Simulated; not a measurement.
Changing the correlation length Lambda: low-temperature mobility of a two-dimensional electron gas with static screening. Computed by a small Python program. Command: `OMP_NUM_THREADS=1 python calculate.py 3012344 3012345 out.jsonl twodeg sweep`. One thread of a shared host (Intel(R) Xeon(R) Processor @ 2.30GHz), about 0.03 s of CPU time with the checks.

One subband is filled, the gas is degenerate and scatters at the Fermi circle; one permittivity serves on both sides of the interface. All formulas are in SI units, masses times m_0. Piezoelectric and polar phonons are left out, and n_s is taken as set by a gate, independent of N_i.

Inputs (values chosen for the exercise, modelled on a GaN heterojunction): in-plane mass m = 0.194 m_0; mass across the layer m_z = 0.196 m_0; permittivity eps = 9.86; valley degeneracy g_v = 1; sheet density n_s = 6.2e+11 1/cm^2; depletion charge N_d = 5.4e+10 1/cm^2; roughness height Delta = 0.68 nm; remote charge density N_i = 2.7e+10 1/cm^2; distance d of the charges from the interface = 5.9 nm; density rho = 6150 kg/m^3; sound velocity v_l = 7770 m/s; deformation potential D_A = 9.2 eV; temperature T = 40 K.

Wave function: ideal sheet. Roughness spectrum: exponential.

Constants: m_0 = 9.1093837015e-31 kg; e = 1.602176634e-19 C; eps_0 = 8.8541878128e-12 F/m; hbar = 1.054571817e-34 J s; k_B = 1.380649e-23 J/K.

Method:
- k_F = sqrt(2 pi n_s/g_v); E_F = hbar^2 k_F^2/(2 m); q_TF = g_v m e^2/(2 pi eps eps_0 hbar^2); Fang-Howard parameter b = [12 m_z e^2 (N_d + 11 n_s/32)/(eps eps_0 hbar^2)]^(1/3), mean depth 3/b; effective field F = e (N_d + n_s/2)/(eps eps_0).
- Form factors of a sheet of zero thickness: G(q) = 1, P(q) = exp(-q d). Dielectric function eps(q) = 1 + q_TF G(q)/q, with q = 2 k_F sin(theta/2).
- Roughness: <|U|^2> = (e F)^2 S(q), S = pi Delta^2 Lambda^2/(1 + q^2 Lambda^2/2)^(3/2).
- 1/tau_t = (m/(pi hbar^3)) int_0^pi (1 - cos theta) <|U|^2>/eps(q)^2 dtheta; the quantum rate 1/tau_q drops the factor (1 - cos theta); 200 Gauss-Legendre points in s with theta = pi s^2, s from 0 to 1; mu = e tau_t/m.
- Remote charges: <|U|^2> = N_i [e^2 P(q)/(2 eps eps_0 q)]^2.
- Unscreened deformation potential in equipartition: 1/tau = m D_A^2 k_B T I/(rho v_l^2 hbar^3), I = int |psi|^4 dz = 3 b/16 for the Fang-Howard function (used for both wave-function options); mu = e tau/m. Bloch-Grueneisen temperature T_BG = 2 hbar v_l k_F/k_B.
- At the Fermi circle the rates add, so 1/mu is the sum; sheet resistance 1/(n_s e mu); mean free path hbar k_F mu/e; the quantum time adds the rates 1/tau_q, with the isotropic acoustic rate e/(m mu).

One run for each value; columns: (1) correlation length Lambda (nm); (2) roughness mobility (cm^2/(V s)); (3) tau_t/tau_q, roughness; (4) mobility mu (cm^2/(V s)); (5) remote-charge mobility (cm^2/(V s)):
```
(1)           (2)     (3)         (4)         (5)
0.50   1.5271e+06  0.7021  1.0893e+05  3.1653e+05
0.86   5.3998e+05  0.7061  9.6360e+04  3.1653e+05
1.50   2.0214e+05  0.7179  7.4223e+04  3.1653e+05
2.60   9.3203e+04  0.7494  5.1934e+04  3.1653e+05
4.50   6.0699e+04  0.8231  3.9999e+04  3.1653e+05
7.70   5.8137e+04  0.9614  3.8870e+04  3.1653e+05
13.00  7.2908e+04  1.1736  4.4961e+04  3.1653e+05
23.00  1.1061e+05  1.4925  5.6927e+04  3.1653e+05
40.00  1.8015e+05  1.8778  7.1039e+04  3.1653e+05
```

What does the table show, and why?

Over the rows, roughness mobility (cm^2/(V s)) goes from 1.53e6 through a minimum among these rows, 58100 at 7.70, to 180000; tau_t/tau_q, roughness rises from 0.702 to 1.88 (exponent d ln y / d ln x 0.010 between the first rows and 0.42 between the last); mobility mu (cm^2/(V s)) goes from 109000 through a minimum among these rows, 38900 at 7.70, to 71000. Roughness scatters most when k_F Lambda is of order 1, that is near Lambda = 5.1 nm: shorter roughness averages out, longer roughness deflects only through small angles.

Caution (all rows): k_B T exceeds a quarter of E_F, so scattering at the Fermi circle alone and zero-temperature screening are rough.

Extremes, crossings and ranges named in words are read from the listed rows.
